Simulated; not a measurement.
Inside a calculation. Model: gas equilibrium in the Si-H-Cl system over solid silicon: deposition, etching and selectivity. Computed by a small Python program that keeps every step. Command: `OMP_NUM_THREADS=1 python calculate.py 3003284 3003285 out.jsonl sicl walk`. One thread of a shared host (Intel(R) Xeon(R) Processor @ 2.30GHz), about 0.2 s of CPU time with the checks. Intermediate numbers are printed to about 5 digits and carried at full precision; extremes and crossings named in words are read from the listed rows.

Ideal gas over pure silicon; species H2, HCl, SiCl4, SiHCl3, SiH2Cl2, SiCl2; Cl2 and SiH4 are negligible. Pressures in bar.

Inputs (values chosen for the exercise, modelled on the Si-H-Cl system): temperature T = 1130 K; pressure p = 0.1 bar; source per H2 in the feed y_s = 0.017; HCl per H2 in the feed y_h = 0.0094; start: log10 p(HCl)/bar = -2; largest number of steps = 60.

Silicon source: SiCl4.

dH of formation from Si, H2, Cl2 (kJ/mol): HCl -94.68, SiCl4 -660.3, SiHCl3 -498.2, SiH2Cl2 -325.3, SiCl2 -170.9

dS of formation (J/(mol K)): HCl 5.95, SiCl4 -125, SiHCl3 -104, SiH2Cl2 -90.5, SiCl2 35.7

Constants: R = 8.314462618 J/(mol K).

## Equilibrium constants

K_i = exp[-(dH_i - T dS_i)/(R T)]. Eliminating Cl2 with HCl, a species SiH_a Cl_c has p = K_i K_HCl^(-c) p(HCl)^c p(H2)^((a - c)/2) =: Q_i p(HCl)^c p(H2)^((a - c)/2).

log10 K_i: HCl 4.687, SiCl4 23.993, SiHCl3 17.597, SiH2Cl2 10.310, SiCl2 9.764

log10 Q_i: SiCl4 5.2435, SiHCl3 3.5348, SiH2Cl2 0.9350, SiCl2 0.3899

## Ratios in the feed

Per H2: Cl = 4 y_s + y_h, H = 2 + y_h, Si = y_s. Cl/H is conserved; Si/Cl is not.

Cl/H = 0.038519

Si/Cl in the feed = 0.21964

## Solving for the gas

Two unknowns: for a trial p(HCl), p(H2) follows from the sum of pressures = p; the residual is r = log10[(sum c p)/(2 p(H2) + sum a p)] - log10(Cl/H), the sums running over all species with c chlorine and a hydrogen atoms, HCl included. Newton steps in log10 p(HCl) with a backward difference of 1e-6; where no p(H2) fits (a dash) the trial is lowered by 0.5 and later steps stay below it, by halving; the larger root for p(H2) is taken; stop at |r| < 1e-10.

Iteration:
```
step  log10 p(HCl)  p(H2) (bar)  residual r
1          -2.0000            -           -
2          -2.5000     0.093316  3.2026e-01
3          -2.5934     0.095827  2.7736e-02
4          -2.6031     0.096004  2.4873e-04
5          -2.6032     0.096006  2.0262e-08
6          -2.6032     0.096006           0
```

partial pressures (bar): H2 0.096006, HCl 0.0024936, SiCl4 7.3484e-04, SiHCl3 5.5324e-04, SiH2Cl2 5.3538e-05, SiCl2 1.5893e-04

converged (1 yes, 0 no) = 1

The main silicon carrier is SiCl4, with 49 % of the gaseous silicon.

## Deposition or etching

(Si/Cl) in equilibrium = sum of silicon species/(sum c p). Yield = 1 - (Si/Cl)eq/(Si/Cl)feed: positive for deposition, negative for etching. The feed is at the boundary when y_s/(Cl per H2) equals the equilibrium ratio.

Si/Cl in equilibrium = 0.19961

equilibrium yield = 0.091208

share of chlorine as HCl = 0.33170

Up to 9 % of the silicon fed can deposit. A small yield means low supersaturation, which suppresses nucleation on oxide masks and favours selective growth. Caution: at this temperature surface kinetics limit the rate, and the equilibrium yield only bounds the size of the real one.

## Temperature

The formulas are those given above.

Shares of the gaseous silicon, Si/Cl and yield (1 - (Si/Cl)eq/(Si/Cl)feed):
```
T (K)    SiCl4   SiHCl3   SiH2Cl2    SiCl2    Si/Cl     yield
900    0.55761  0.41195  0.029161  0.00128  0.26806  -0.22044
1000   0.55449  0.40206  0.032270  0.01118  0.24597  -0.11989
1100   0.51637  0.38193  0.035190  0.06651  0.21141   0.03747
1200   0.38352  0.31107  0.034679  0.27073  0.17352   0.20997
1300   0.16277  0.16490  0.024957  0.64737  0.15091   0.31291
1400   0.03728  0.05369  0.012406  0.89662  0.14826   0.32498
1500   0.00732  0.01542  0.005549  0.97171  0.15365   0.30045
1600   0.00161  0.00483  0.002611  0.99095  0.16037   0.26986
```

Si/Cl in equilibrium is least among these rows at 1400 K (0.1483), where the yield peaks at 0.325. On the cool side the chlorosilanes are stable and hold silicon; on the hot side SiCl2, favoured by entropy, takes it back (0.1 % of the gaseous silicon at 900 K, 99.1 % at 1600 K).

## Source concentration

No added HCl in this table; deposit per H2 = y_s x yield.

At T and p:
```
y_s     Cl/H    Si/Cl     yield  deposit per H2
0.001  0.002  0.01792   0.92831       0.0009283
0.003  0.006  0.06637   0.73453       0.0022036
0.01    0.02  0.15971   0.36115       0.0036115
0.03    0.06  0.21897   0.12411       0.0037234
0.06    0.12  0.23902   0.04394       0.0026362
0.1      0.2  0.24782   0.00871       0.0008707
0.2      0.4  0.25441  -0.01765      -0.0035301
0.35     0.7  0.25679  -0.02718      -0.0095121
```

The yield falls from 0.928 to -0.027 as the chlorine content rises, because the chlorides go as higher powers of p(HCl). The deposit per H2 peaks at y_s = 0.03 and turns to etching in the last rows.

Checks made by the program: sum of pressures and Cl/H (relative difference below 1e-10).
